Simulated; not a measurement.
Worked calculation: speciation in dilute and buffered hydrofluoric acid, oxide etch rate and bath loading. Computed by a small Python program that keeps every step. Command: `OMP_NUM_THREADS=1 python calculate.py 3121035 3121036 out.jsonl hfetch walk`. One thread of a shared host (Intel(R) Xeon(R) Processor @ 2.30GHz), about 0.01 s of CPU time with the checks. Intermediate numbers are printed to about 7 digits and carried at full precision; extremes and crossings named in words are read from the listed rows.

Concentrations stand for activities, NH4+ and Cl- are spectators, and water ionisation is neglected. H, F and HF2 denote the ions H+, F- and HF2-. The base temperature is 298 K.

Inputs (values chosen for the exercise, of the order of those for thermal oxide at room temperature):
```
quantity                            value            unit
HF added                              2.4           mol/L
NH4F added                              0           mol/L
HCl added                               0           mol/L
K1 = [H][F]/[HF]                 0.000646           mol/L
K2 = [HF2]/([HF][F])                 3.85           L/mol
K3 = [H2F2]/[HF]^2                   3.02           L/mol
rate constant of neutral HF k_a        17  nm L/(min mol)
rate constant of HF2 k_b               51  nm L/(min mol)
activation energy                    0.38              eV
temperature error                     2.8               K
oxide removed per wafer               200              nm
wafer diameter                         15              cm
bath volume                             5               L
wafers processed                     2000               -
```

Constants: k_B = 8.617333262e-05 eV/K.

## One trial

Fluoride balance: [HF] + [F] + 2 [HF2] + 2 [H2F2] = HF added + NH4F added. Acid balance: [H] + [HF] + [HF2] + 2 [H2F2] = HF added + HCl added. For a trial [H], [HF] = [H][F]/K1, and the fluoride balance is a quadratic in [F]. Take pH = 3. The residual is the left side of the acid balance less the right.

[F] = 0.2571203 mol/L

[HF] = 0.3980191 mol/L

[HF2] = 0.3940044 mol/L

[H2F2] = 0.4784259 mol/L

residual = -0.6501247 mol/L

The residual is negative, so the pH lies below 3.

## Bisection in pH

Ten halvings of the interval from -1 to 7; a positive residual moves the lower end up.

Steps:
```
step       low      high  trial pH  residual (mol/L)
1     -1.00000  7.000000  3.000000     -6.501247e-01
2     -1.00000  3.000000  1.000000      8.890465e-02
3      1.00000  3.000000  2.000000     -9.407603e-02
4      1.00000  2.000000  1.500000     -2.913891e-03
5      1.00000  1.500000  1.250000      3.661600e-02
6      1.25000  1.500000  1.375000      1.612157e-02
7      1.37500  1.500000  1.437500      6.517793e-03
8      1.43750  1.500000  1.468750      1.792043e-03
9      1.46875  1.500000  1.484375     -5.619702e-04
10     1.46875  1.484375  1.476562      6.145966e-04
```

## Equilibrium

The root is refined to 1e-13 in pH = -log10 [H].

pH = 1.480643

[F] = 0.01066226 mol/L

[HF] = 0.5457252 mol/L

[HF2] = 0.02240187 mol/L

[H2F2] = 0.8994044 mol/L

The largest share of the fluorine, 75 %, is in the dimer.

## Etch rate

Rate = k_a ([HF] + 2 [H2F2]) + k_b [HF2], an empirical two-term form. Time = oxide/rate; a temperature error changes the rate by exp((E_a/k_B)(1/298 - 1/(298 + error))) - 1.

etch rate = 40.99957 nm/min

share of HF2 in the rate = 2.786603 %

etch time = 292.6860 s

rate change from the temperature error = 14.76824 %

## Trading HF for NH4F at fixed fluoride

Total fluoride is held at HF + NH4F added, without HCl; x is the share added as HF.

Against x:
```
x           pH  [F] (mol/L)  [HF] (mol/L)  [HF2] (mol/L)  rate (nm/min)
0.05  5.423018     2.173687     0.0127042      0.1063172        5.65472
0.15  4.774496     1.737586     0.0452083      0.3024304       16.40235
0.30  4.186741     1.159150     0.1167257      0.5209150       29.95000
0.40  3.867796     0.852663     0.1789572      0.5874723       36.29175
0.50  3.586499     0.615404     0.2468471      0.5848556       40.28069
0.60  3.329466     0.434223     0.3147851      0.5262450       42.36437
0.75  2.943095     0.232831     0.4108772      0.3683094       43.10314
0.90  2.414688     0.083588     0.4979924      0.1602607       42.10344
1.00  1.480643     0.010662     0.5457252      0.0224019       40.99957
```

[HF2] is largest at x = 0.4 and the rate at x = 0.75 among these rows; HF2 needs both HF and F. At its best the mixture etches 1.05 times as fast as HF alone.

## Bath loading

Loading: SiO2 + 6 HF -> 2 H + SiF6(2-) + 2 H2O. With y mol/L of oxide dissolved, 6 y of fluoride is bound and 4 y of acid is used up: the balances use fluoride - 6 y and acid - 4 y. y = wafers x area x thickness x 0.03745 mol/cm^3/volume, one face of each wafer.

oxide dissolved y = 52.94369 mmol/L

pH after loading = 0.9416718

rate after loading = 35.44642 nm/min

change of the rate = -13.54441 %

Checks made by the program: charge balance [H] + [NH4] = [F] + [HF2] + [Cl] (relative difference below 1e-10).
